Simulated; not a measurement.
Inputs raised by 2 %, one at a time: photoconductance decay in a wafer: bulk and surface recombination modes, and iron detection by pair splitting. Computed by a small Python program. Command: `OMP_NUM_THREADS=1 python calculate.py 3110131 3110132 out.jsonl pcd sens`. One thread of a shared host (Intel(R) Xeon(R) Processor @ 2.30GHz), about 0.05 s of CPU time with the checks.

Both faces of the wafer have the same S; injection is low and all coefficients are constant. x runs from -W/2 to W/2.

Inputs (values chosen for the exercise, modelled on p-type silicon): thickness W = 525 micrometre; diffusivity D = 25.3 cm^2/s; bulk lifetime tau_b without iron = 180 microsecond; surface recombination velocity S = 60 cm/s; iron density [Fe] = 1.4e+11 1/cm^3; electron cross section of Fe_i = 6.9e-15 cm^2; effective electron cross section of FeB = 4.3e-16 cm^2; thermal velocity v_th = 1.1e+07 cm/s; boron density N_A = 9.1e+15 1/cm^3; storage temperature T = 310 K.

Constants: k_B = 8.617333262e-05 eV/K.

Method:
- Even modes cos(a x) obey b tan b = S W/(2 D) with b = a W/2, odd modes sin(a x) obey -b cot b = S W/(2 D); each decays at the rate 1/tau_b + D a^2.
- tau_eff is the decay time of the first mode. The surface time is 1/(D a^2) of that mode; shortcuts for it are W/(2 S), W^2/(pi^2 D) and their sum, whose error is sum/surface time - 1.
- Low-injection rates add: 1/tau = 1/tau_eff + v_th sigma [Fe], with sigma of FeB before and of Fe_i after the pairs are split; [Fe] = C (1/tau_after - 1/tau_before), C = 1/(v_th (sigma_i - sigma_FeB)); a 1 % change needs about [Fe] = 0.01 C/tau_eff. The value for FeB is an effective one that includes re-emission from its level.
- Association time tau_a = 5.7e5 (T/N_A) exp(0.66 eV/(k_B T)) s with T in K and N_A in 1/cm^3 (an empirical form); the unpaired share is exp(-t/tau_a).

Runs; columns: (1) input moved; (2) from; (3) to; (4) surface time (microsecond); (5) lifetime after splitting (microsecond); (6) drop of the lifetime (%); (7) tau_a (min):
```
(1)                                                 (2)        (3)    (4)    (5)    (6)    (7)
base run                                              -          -  446.6  54.29  54.09  17.37
thickness W (micrometre)                            525      535.5  455.7  54.42  54.22  17.37
bulk lifetime tau_b without iron (microsecond)      180      183.6  446.6  54.61  54.41  17.37
surface recombination velocity S (cm/s)              60       61.2  438.0  54.16  53.96  17.37
electron cross section of Fe_i (cm^2)           6.9e-15  7.038e-15  446.6  53.67  54.61  17.37
effective electron cross section of FeB (cm^2)  4.3e-16  4.386e-16  446.6  54.29  54.02  17.37
boron density N_A (1/cm^3)                      9.1e+15  9.282e+15  446.6  54.29  54.09  17.03
storage temperature T (K)                           310      316.2  446.6  54.29  54.09  10.92
```

Exponents ln(y'/y) / ln(x'/x):
```
input                                    surface time  lifetime after splitting  drop of the lifetime    tau_a
thickness W                                     1.021                     0.123                 0.123    0.000
bulk lifetime tau_b without iron                0.000                     0.300                 0.300    0.000
surface recombination velocity S               -0.979                    -0.120                -0.120    0.000
electron cross section of Fe_i                  0.000                    -0.579                 0.486    0.000
effective electron cross section of FeB         0.000                     0.000                -0.067    0.000
boron density N_A                               0.000                     0.000                 0.000   -1.000
storage temperature T                           0.000                     0.000                 0.000  -23.463
```

Which inputs matter most for each result?

Among the inputs moved here: surface time answers most in size to thickness W (exponent +1.021), next to surface recombination velocity S (-0.979); its exponent is below 0.0005 for bulk lifetime tau_b without iron, electron cross section of Fe_i, effective electron cross section of FeB, boron density N_A, storage temperature T. Its exponent +1.021 in thickness W: slow surfaces, W/(2 S). Its exponent -0.979 in surface recombination velocity S: slow surfaces, W/(2 S). Lifetime after splitting answers most in size to electron cross section of Fe_i (exponent -0.579), next to bulk lifetime tau_b without iron (+0.300); its exponent is below 0.0005 for effective electron cross section of FeB, boron density N_A, storage temperature T. drop of the lifetime answers most in size to electron cross section of Fe_i (exponent +0.486), next to bulk lifetime tau_b without iron (+0.300); its exponent is below 0.0005 for boron density N_A, storage temperature T. tau_a answers most in size to storage temperature T (exponent -23.463), next to boron density N_A (-1.000); its exponent is below 0.0005 for thickness W, bulk lifetime tau_b without iron, surface recombination velocity S, electron cross section of Fe_i, effective electron cross section of FeB. Its exponent -1.000 in boron density N_A: each boron atom is a sink.

Extremes, crossings and ranges named in words are read from the listed rows.
